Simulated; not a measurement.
X-ray reflectivity of a thin film on silicon: critical angles, Parratt recursion, fringes and roughness. Changing the roughness of the surface sigma_1. Computed by a small Python program. Command: `OMP_NUM_THREADS=1 python calculate.py 3121494 3121495 out.jsonl xrr sweep`. One thread of a shared host (Intel(R) Xeon(R) Processor @ 2.30GHz), about 0.01 s of CPU time with the checks.

n = 1 - delta + i beta; the classical electron radius is r_e = 2.8179403e-6 nm. Layer 0 is vacuum, 1 the film, 2 the substrate.

Inputs (values chosen for the exercise, modelled on HfO2 on silicon, copper K-alpha radiation): wavelength lambda = 0.15406 nm; film density rho = 10.2 g/cm^3; effective electrons per unit mass, film = 0.419 mol/g; beta/delta, film = 0.068; film thickness d = 28.9 nm; roughness of the interface sigma_2 = 0.43 nm; substrate density = 2.33 g/cm^3; effective electrons per unit mass, substrate = 0.507 mol/g; beta/delta, substrate = 0.023; grazing angle theta = 0.773 degrees.

Constants: N_A = 6.02214076e+23 1/mol.

Method:
- delta = r_e lambda^2 rho_e/(2 pi), rho_e = density x electrons per mass x N_A; critical angle sqrt(2 delta), q_c = 4 sqrt(pi r_e rho_e).
- k_j = (2 pi/lambda) sqrt(sin^2 theta - 2 delta_j + 2 i beta_j); r_ij = (k_i - k_j)/(k_i + k_j) x exp(-2 k_i k_j sigma^2) (Nevot-Croce); r = (r_01 + r_12 p)/(1 + r_01 r_12 p), p = exp(2 i k_1 d); R = |r|^2.
- Far above the critical angle the period is d theta = lambda/(2 d), or 2 pi/d in q; the envelope runs between (|r_01| - |r_12 p|)^2 and (|r_01| + |r_12 p|)^2; contrast = 2 a b/(a^2 + b^2) with a = |r_01|, b = |r_12 p|; roughness factors on the amplitudes are about exp(-q^2 sigma^2/2).

One run for each value:
```
roughness of the surface sigma_1 (nm)  contrast  roughness factor, surface  reflectivity R
0.0                                     0.77026                     1.0000       0.0088043
0.2                                     0.78018                     0.9761       0.0085075
0.4                                     0.80947                     0.9077       0.0076884
0.6                                     0.85606                     0.8041       0.0065331
0.8                                     0.91405                     0.6787       0.0052750
1.0                                     0.97000                     0.5458       0.0041201
1.2                                     0.99968                     0.4182       0.0031969
1.4                                     0.97235                     0.3052       0.0025457
1.6                                     0.86932                     0.2122       0.0021390
```

Over the rows, contrast goes from 0.770 through a maximum among these rows, 1.000 at 1.20, to 0.869; roughness factor, surface falls from 1.00 to 0.212; reflectivity R falls from 0.00880 to 0.00214. The contrast is largest at sigma_1 = 1.2 nm among these rows, where the two amplitudes are most nearly equal.

Extremes, crossings and ranges named in words are read from the listed rows.
